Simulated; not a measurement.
# From one set of inputs to another, one input at a time

Model: interdiffusion of a quantum well during annealing: blurred potential and shift of the confined levels. Computed by a small Python program. Command: `OMP_NUM_THREADS=1 python calculate.py 3003588 3003589 out.jsonl qwi ladder`. One thread of a shared host (Intel(R) Xeon(R) Processor @ 2.30GHz), about 0.08 s of CPU time with the checks.

A square well of width w is blurred by Fick diffusion with a constant coefficient; band offsets are linear in composition, masses are uniform, and strain and excitons are ignored.

The inputs printed are set A. Set A is modelled on InGaAs in InP; the values taken over come from a set modelled on InGaAs in GaAs. Inputs not listed in the table keep their values of set A, so the rows need not describe a real material.

Inputs (values chosen for the exercise, modelled on InGaAs in InP):
```
quantity                value    unit
well width w              8.9      nm
electron mass m_e      0.0418     m_0
hole mass m_h           0.413     m_0
conduction offset V_c    0.28      eV
valence offset V_v       0.37      eV
prefactor D0             0.29  cm^2/s
activation energy E      3.29      eV
anneal temperature T      740       C
anneal time t             180       s
```

Constants: k_B = 8.617333262e-05 eV/K; hbar^2/(2 m_0) = 3.80998212 eV angstrom^2.

Method:
- D = D0 exp(-E/(k_B T)); L = sqrt(D t); share of well material at the centre erf(w/(4L)); 1 nm = 1e-7 cm.
- Temperatures in kelvin are T(C) + 273.15.
- Square well, ground state: take the lowest root of k tan(k w/2) = kappa, k^2 = E/c, kappa^2 = (V - E)/c, c = hbar^2/(2m) with hbar^2/(2 m_0) in eV angstrom^2.
- With L = sqrt(D t) and the share at the centre erf(w/(4L)). After the anneal: V(z) = V {1 - (1/2)[erf((w/2 - z)/(2L)) + erf((w/2 + z)/(2L))]}, energies counted from the original well bottom. Finite differences on 3000 points over |z| < w/2 + 6L + 25 nm; shifts are taken against the same grid with cell-averaged square steps.
- Rise of the bottom = V (1 - share at the centre). Overlap = |<electron|hole>|^2.

Each row keeps all changes above it; columns: (1) input moved; (2) from; (3) to; (4) shift of the electron level (meV); (5) shift of the hole level (meV); (6) electron level before the anneal (meV):
```
(1)                                                        (2)         (3)    (4)    (5)     (6)
set A                                                        -           -  3.414  2.472  56.289
well width w (nm)                                          8.9          11  2.272  1.359  41.606
valence offset V_v (eV)                                   0.37       0.069  2.272  0.483  41.606
conduction offset V_c (eV)                                0.28         0.1  0.745  0.483  29.759
electron mass m_e (m_0)                                 0.0418      0.0565  0.791  0.483  24.641
prefactor D0 (cm^2/s) and activation energy E (eV)  0.29, 3.29  0.22, 3.39  0.200  0.125  24.641
hole mass m_h (m_0)                                      0.413       0.363  0.200  0.129  24.641
anneal temperature T (C)                                   740         860  9.489  6.929  24.641
```

Shift of the electron level goes from 3.41 to 9.49, a factor 2.78 in all. The largest single move comes from anneal temperature T (a factor 47.4), and prefactor D0 with activation energy E works against it (a factor 0.253). Shift of the hole level goes from 2.47 to 6.93, a factor 2.80 in all. The largest single move comes from anneal temperature T (a factor 53.7), and prefactor D0 with activation energy E works against it (a factor 0.259). Electron level before the anneal goes from 56.3 to 24.6, a factor 0.438 in all. The largest single move comes from conduction offset V_c (a factor 0.715). The single moves hold for this order of the switches; the total does not depend on the order.

Caution (all rows): the well mass is used in the barriers too; a heavier barrier mass would lower these levels.

Extremes, crossings and ranges named in words are read from the listed rows.
